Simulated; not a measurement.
Worked calculation: sublimation growth of silicon carbide: vapour species, transport through an inert gas, growth rate and heat balance. Computed by a small Python program that keeps every step. Command: `OMP_NUM_THREADS=1 python calculate.py 3121392 3121393 out.jsonl pvt walk`. One thread of a shared host (Intel(R) Xeon(R) Processor @ 2.30GHz), about 0.01 s of CPU time with the checks. Intermediate numbers are printed to about 5 digits and carried at full precision; extremes and crossings named in words are read from the listed rows.

One-dimensional transport from source to seed; both surfaces are in equilibrium with SiC and carbon. Silicon is in excess in the vapour, so the carbon flux sets the growth. Molar volume of SiC 12.47 cm^3/mol; masses 28.09, 68.18 and 52.11 g/mol for Si, Si2C and SiC2.

Inputs (values chosen for the exercise, of the order of those over SiC in contact with graphite): A(Si) = 12.79; B(Si) = 27510 K; A(Si2C) = 14.96; B(Si2C) = 34180 K; A(SiC2) = 15.14; B(SiC2) = 34080 K; seed temperature T = 2280 K; source less seed temperature = 29 K; gap L = 2.4 cm; inert gas pressure p = 2100 Pa; diffusivity at 273 K and 1e5 Pa = 0.15 cm^2/s; temperature exponent of D = 1.62; sticking coefficient alpha = 1; thermal conductivity of the crystal = 0.16 W/(cm K); heat released per mole of SiC = 599 kJ/mol; boule length = 2.1 cm.

Constants: k_B = 1.380649e-23 J/K; u = 1.6605390666e-27 kg; N_A = 6.02214076e+23 1/mol.

## Vapour at seed and source

log10(p_i/Pa) = A_i - B_i/T. Si/C = (p_Si + 2 p_Si2C + p_SiC2)/(p_Si2C + 2 p_SiC2); the carbon carried is p_Si2C + 2 p_SiC2.

pressures at the seed (Pa): Si 5.2992, Si2C 0.9306, SiC2 1.5582

pressures at the source (Pa): Si 7.5119, Si2C 1.4357, SiC2 2.4008

Si/C in the vapour at the seed = 2.1543

total at the source = 11.348 Pa

ratio of carbon carried, source over seed = 1.5412

Si is the main species at the seed.

## Transport and growth rate

D = D0 (T_m/273)^n (1e5/p) at the mean temperature T_m. Flux of species i: J_i = (p_source - p_seed)/(R_d + R_i), R_d = k_B T_m L/D, R_i = 2 sqrt(2 pi m_i k_B T_m)/alpha for the two surfaces. Growth rate = (J_Si2C + 2 J_SiC2) V_m/N_A. Excess silicon = (J_Si + 2 J_Si2C + J_SiC2)/(J_Si2C + 2 J_SiC2) - 1.

D = 224.70 cm^2/s

R_d/R_i for SiC2 = 128.91

fluxes (1/(cm^2 s)): Si 6.5025e+15, Si2C 1.4795e+15, SiC2 2.4711e+15

growth rate = 0.0047871 mm/h

excess silicon per SiC grown = 0.85817

time for the boule at this rate = 4386.8 h

Diffusion through the gas limits the rate. These fluxes carry 0.86 silicon atoms per SiC beyond what growth needs; they must escape or react with the walls, and the source is left rich in carbon.

## Self-heating of the growth face

The heat of growth q = rate x heat/V_m must flow back through the boule and raises its face by q h/k. With the back of the boule held at T, the face sits at T + x where x = q(T + x, dT - x) h/k; other heat flows are left out.

heat of growth at the first rate = 0.0063875 W/cm^2

rise of the face x = 0.083641 K

rate with self-heating = 0.0047760 mm/h

loss of rate = 0.23248 %

## Pressure as the throttle

The formulas are those given above.

Against the inert gas pressure:
```
p (Pa)  D (cm^2/s)  R_d/R_i for SiC2  rate (mm/h)
10      4.7187e+04        6.1386e-01   3.7817e-01
30      1.5729e+04        1.8416e+00   2.1648e-01
100     4.7187e+03        6.1386e+00   8.6742e-02
300     1.5729e+03        1.8416e+01   3.1984e-02
1000    4.7187e+02        6.1386e+01   9.9657e-03
3000    1.5729e+02        1.8416e+02   3.3590e-03
10000   4.7187e+01        6.1386e+02   1.0116e-03
30000   1.5729e+01        1.8416e+03   3.3759e-04
80000   5.8984e+00        4.9109e+03   1.2664e-04
```

The exponent d ln(rate)/d ln p is -0.51 between the first rows and -1.00 between the last; R_d equals R_i at p = 16 Pa. At 8e4 Pa the rate is 0.013 of that at 1000 Pa, which is why a high pressure can hold growth back during heat-up. Rows with p below a few times 11 Pa, the vapour pressure of the source, are outside the dilute model.

Checks made by the program: small-dT limit of the rate against the derivative of the pressures (relative difference 7e-06).
